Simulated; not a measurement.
Inside a calculation. Model: interstitial-substitutional diffusion of a fast metal impurity in a wafer (kick-out and dissociative mechanisms). Computed by a small Python program that keeps every step. Command: `OMP_NUM_THREADS=1 python calculate.py 3017752 3017753 out.jsonl kickout walk`. One thread of a shared host (Intel(R) Xeon(R) Processor @ 2.30GHz), about 0.2 s of CPU time with the checks. Intermediate numbers are printed to about 6 digits and carried at full precision; extremes and crossings named in words are read from the listed rows.

The metal moves as an interstitial A_i and dissolves on lattice sites either by kicking out a self-interstitial (A_i = A_s + I) or by filling a vacancy (A_i + V = A_s). With A_i at its solubility, local equilibrium and c = C_s/C_s*, self-interstitials and vacancies obey C_I/C_I* = 1/c and C_V/C_V* = c.

Inputs (values chosen for the exercise, loosely like those of gold in silicon): prefactor of D_i C_i* = 1.8e+21 1/(cm s); energy of D_i C_i* = 3 eV; prefactor of D_I C_I* = 1.7e+26 1/(cm s); energy of D_I C_I* = 4.97 eV; prefactor of D_V C_V* = 3.2e+22 1/(cm s); energy of D_V C_V* = 4.16 eV; prefactor of the solubility C_s* = 8.5e+22 1/cm^3; energy of C_s* = 1.75 eV; temperature T = 900 C; wafer thickness d = 725 um; time t = 110 s.

Constants: k_B = 8.617333262e-05 eV/K.

## Effective diffusivities

Each transport product and the solubility is prefactor x exp(-energy/(k_B T)). D_A = D_i C_i*/C_s*, D_K = D_I C_I*/C_s*, D_F = D_V C_V*/C_s*. Temperatures in kelvin are T(C) + 273.15.

solubility C_s* = 2.57946e+15 1/cm^3

D_A = 9.03509e-08 cm^2/s

D_K = 2.93842e-11 cm^2/s

D_F = 1.66926e-11 cm^2/s

D_A is 2000 times D_K + D_F: in a crystal free of sinks, and as long as D_K/c stays well below D_A, the removal of self-interstitials or the supply of vacancies limits its uptake.

## Diffusivity against concentration

In defect-free silicon dc/dt = d/dx [(D_K/c^2 + D_F) dc/dx], c = 1 at both faces. D_K = D_I C_I*/C_s* and D_F = D_V C_V*/C_s*. The two terms are equal at c* = sqrt(D_K/D_F). Take c = 1, 0.5, 0.2, 0.1, 0.03 and 0.01.

c* = 1.32677

Effective diffusivity (cm^2/s):
```
c     kick-out term        total
1.00    2.93842e-11  4.60768e-11
0.50    1.17537e-10  1.34229e-10
0.20    7.34605e-10  7.51297e-10
0.10    2.93842e-09  2.95511e-09
0.03    3.26491e-08  3.26658e-08
0.01    2.93842e-07  2.93859e-07
```

c* exceeds 1, so kick-out leads at every c reached in in-diffusion.

## Closed forms

Pure kick-out: the centre rises as c_m = (2/d) sqrt(pi D_K t) while c_m is small. Pure dissociative or sink-rich cases give erfc profiles with depth 2 sqrt(D_F t) or 2 sqrt(D_A t). The short time that the interstitial metal needs to fill the wafer is neglected.

centre value c_m, closed form = 0.00277984

depth 2 sqrt(D_F t) = 0.857014 um

depth 2 sqrt(D_A t) = 63.0511 um

Caution: D_K/(D_A c) at the centre exceeds 0.05: the metal interstitials fall below their solubility there, and the model gives c too high by about D_K/D_A.

## Profile at time t

Numerical solution on half the wafer: 70 cells graded towards the face (edges at (d/2)(j/70)^2.5), flux = -gradient of the potential u = -D_K/c + D_F c, start c = 1e-4, stiff integration with tolerance 1e-6; results hold three digits (further zeros are padding). Metal per area = 2 C_s* x integral of c over the half wafer.

Profile:
```
depth (um)        c  erfc with D_F alone
0.72          0.296                0.235
1.8           0.139              0.00298
3.6          0.0765               < 1e-7
11           0.0289               < 1e-7
36           0.0108               < 1e-7
72          0.00635               < 1e-7
140         0.00405               < 1e-7
250         0.00301               < 1e-7
340         0.00279               < 1e-7
```

centre value c, numerical = 0.00278

metal dissolved per area = 1.46e+12 1/cm^2

c drops to 0.0289 within 3 % of the half thickness and is 0.00278 at the centre: a U-shaped profile, since D_K/c^2 is small at the faces and large inside. The closed form gives 0.00278 at the centre.

Checks made by the program: numerical centre value without vacancies against the square-root law, at c_m = 0.03 (relative difference 3e-03).
